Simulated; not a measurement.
From Dingle ratio tau_t/tau_q back to remote charge density N_i: low-temperature mobility of a two-dimensional electron gas with static screening. Computed by a small Python program. Command: `OMP_NUM_THREADS=1 python calculate.py 3007722 3007723 out.jsonl twodeg inv`. One thread of a shared host (Intel(R) Xeon(R) Processor @ 2.30GHz), about 0.1 s of CPU time with the checks.

One subband is filled, the gas is degenerate and scatters at the Fermi circle; one permittivity serves on both sides of the interface. All formulas are in SI units, masses times m_0. Piezoelectric and polar phonons are left out, and n_s is taken as set by a gate, independent of N_i.

Inputs (values chosen for the exercise, modelled on a GaAs heterojunction):

| quantity | value | unit |
|---|---|---|
| in-plane mass m | 0.0646 | m_0 |
| mass across the layer m_z | 0.0658 | m_0 |
| permittivity eps | 12.8 | - |
| valley degeneracy g_v | 1 | - |
| sheet density n_s | 5.1e+12 | 1/cm^2 |
| depletion charge N_d | 3.4e+10 | 1/cm^2 |
| roughness height Delta | 0.27 | nm |
| correlation length Lambda | 12 | nm |
| distance d of the charges from the interface | 3.7 | nm |
| density rho | 5320 | kg/m^3 |
| sound velocity v_l | 5400 | m/s |
| deformation potential D_A | 11 | eV |
| temperature T | 4.2 | K |

Wave function: Fang-Howard. Roughness spectrum: Gaussian.

Constants: m_0 = 9.1093837015e-31 kg; e = 1.602176634e-19 C; eps_0 = 8.8541878128e-12 F/m; hbar = 1.054571817e-34 J s; k_B = 1.380649e-23 J/K.

Method:
- k_F = sqrt(2 pi n_s/g_v); E_F = hbar^2 k_F^2/(2 m); q_TF = g_v m e^2/(2 pi eps eps_0 hbar^2); Fang-Howard parameter b = [12 m_z e^2 (N_d + 11 n_s/32)/(eps eps_0 hbar^2)]^(1/3), mean depth 3/b; effective field F = e (N_d + n_s/2)/(eps eps_0).
- Form factors with u = q/b: screening G(q) = [1 + 9u/8 + 3u^2/8]/(1 + u)^3, remote charge P(q) = exp(-q d)/(1 + u)^3. Dielectric function eps(q) = 1 + q_TF G(q)/q, with q = 2 k_F sin(theta/2).
- Roughness: <|U|^2> = (e F)^2 S(q), S = pi Delta^2 Lambda^2 exp(-q^2 Lambda^2/4).
- 1/tau_t = (m/(pi hbar^3)) int_0^pi (1 - cos theta) <|U|^2>/eps(q)^2 dtheta; the quantum rate 1/tau_q drops the factor (1 - cos theta); 200 Gauss-Legendre points in s with theta = pi s^2, s from 0 to 1; mu = e tau_t/m.
- Remote charges: <|U|^2> = N_i [e^2 P(q)/(2 eps eps_0 q)]^2.
- Unscreened deformation potential in equipartition: 1/tau = m D_A^2 k_B T I/(rho v_l^2 hbar^3), I = int |psi|^4 dz = 3 b/16 for the Fang-Howard function (used for both wave-function options); mu = e tau/m. Bloch-Grueneisen temperature T_BG = 2 hbar v_l k_F/k_B.
- At the Fermi circle the rates add, so 1/mu is the sum; sheet resistance 1/(n_s e mu); mean free path hbar k_F mu/e; the quantum time adds the rates 1/tau_q, with the isotropic acoustic rate e/(m mu).

Question. A run gave the result below. Find the remote charge density N_i, known to lie between 1.7e+11 and 6e+11 1/cm^2.

Dingle ratio tau_t/tau_q = 40.41157

Answer.

Each step takes the trial c = (a f_b - b f_a)/(f_b - f_a), f being the result less the target and a, b, c the logarithms of the listed values; c replaces end b, the old b replaces a if the sign of f changed, and otherwise f_a is halved.

Scan of the range:

| remote charge density N_i (1/cm^2) | Dingle ratio tau_t/tau_q |
|---|---|
| 1.70e+11 | 31.1899 |
| 2.10e+11 | 33.9621 |
| 2.59e+11 | 37.1538 |
| 3.19e+11 | 40.7854 |
| 3.94e+11 | 44.9454 |
| 4.86e+11 | 49.5491 |
| 6.00e+11 | 54.6083 |

False position (Illinois rule, in the logarithm of the input) inside the bracket:

| step | end a | end b | trial | Dingle ratio tau_t/tau_q |
|---|---|---|---|---|
| 1 | 2.59000e+11 | 3.19000e+11 | 3.12231e+11 | 40.3899 |
| 2 | 3.19000e+11 | 3.12231e+11 | 3.12598e+11 | 40.4114 |
| 3 | 3.19000e+11 | 3.12598e+11 | 3.12602e+11 | 40.4117 |
| 4 | 3.12598e+11 | 3.12602e+11 | 3.12600e+11 | 40.4116 |

Dingle ratio tau_t/tau_q rises at every point of a 13-point scan of the range (every second point is shown), so one value fits; it is bracketed by 2.59e11 and 3.19e11. Answer: remote charge density N_i = 3.126e11 1/cm^2.

Caution: E_F exceeds 100 meV in a band of small mass, where non-parabolicity and upper valleys, left out here, matter. Caution: E_F exceeds 1.1 (hbar^2 e^2 F^2/2 m_z)^(1/3), of the order of the first subband spacing (1.75 times that in a triangular well, less with self-consistent band bending), so a second subband may fill. Caution: T is below the Bloch-Grueneisen temperature T_BG, so equipartition fails: the acoustic mobility is only a lower bound and the acoustic share of 1/mu is overstated.
